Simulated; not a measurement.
Competing polymorphs of an oxide film: bulk, surface, grain-boundary, dopant and field terms. Changing the temperature T. Computed by a small Python program. Command: `OMP_NUM_THREADS=1 python calculate.py 3023158 3023159 out.jsonl polymorph sweep`. One thread of a shared host (Intel(R) Xeon(R) Processor @ 2.30GHz), about 0.01 s of CPU time with the checks.

Phases: monoclinic m (reference), polar orthorhombic o, tetragonal t. Free energies per formula unit (f.u.); 1 J/m^2 x angstrom^3/nm = 6.241509 meV.

Inputs (values chosen for the exercise, of the order of those of hafnia and zirconia):
```
quantity                                  value          unit
energy of the polar phase o over m           68      meV/f.u.
energy of the tetragonal phase t over m      93      meV/f.u.
entropy of o over m                      0.0059  meV/(f.u. K)
entropy of t over m                       0.065  meV/(f.u. K)
surface energy of m                        3.09         J/m^2
surface energy of o                        2.57         J/m^2
surface energy of t                        2.39         J/m^2
volume per formula unit Omega              34.7    angstrom^3
film thickness h                             12            nm
grain radius R                              7.2            nm
dopant content x                            3.3             %
shift of o per % of dopant                 -7.3      meV/f.u.
shift of t per % of dopant                  -12      meV/f.u.
width sigma of ln R                        0.42             -
interlayer thickness (SiO2)                 1.1            nm
```

Geometry: free particles.

permittivities of m, o, t: 19  28  45

Method:
- Bulk term b = H - T S + (shift) x, zero for m. The undoped bulk turns from m to t at T = H_t/S_t.
- Area per volume: A = 3/R for a sphere; G = b + gamma Omega A.
- With G = b + gamma Omega A (b the bulk free energy per formula unit, A the area per volume), two phases i, j cross at A_ij = (b_j - b_i)/(Omega (gamma_i - gamma_j)); o has a window only if A_mo < A_ot.
- Grain radii are log-normal by volume with median R and width sigma; the share with A above A* is that with radius below R*, R* = 3/A* (all if A* <= 0), share = (1/2) erfc[-ln(R*/R)/(sqrt 2 sigma)]. Effective permittivity of a layer of thickness h built of such grains, taken in parallel: sum of share x eps; EOT = interlayer + 3.9 h/eps.

One run for each value:
```
temperature T (K)  G(o) - G(m) (meV/f.u.)  G(t) - G(o) (meV/f.u.)  share of o  A_ot (1/nm)
200                                -4.196                 -18.574           0      -0.0598
350                                -5.081                 -27.439           0      -0.2872
500                                -5.966                 -36.304           0      -0.5146
650                                -6.851                 -45.169           0      -0.7420
800                                -7.736                 -54.034           0      -0.9694
950                                -8.621                 -62.899           0      -1.1968
1100                               -9.506                 -71.764           0      -1.4242
1250                              -10.391                 -80.629           0      -1.6516
1400                              -11.276                 -89.494           0      -1.8790
```

Over the rows, G(o) - G(m) (meV/f.u.) falls from -4.20 to -11.3; G(t) - G(o) (meV/f.u.) falls from -18.6 to -89.5; share of o does not change. G(t) - G(o) falls by 0.059 meV per kelvin, the entropy excess of t over o.

Caution (all rows): this is an equilibrium ranking; real films often keep the phase that nucleates first on cooling from t.

Extremes, crossings and ranges named in words are read from the listed rows.
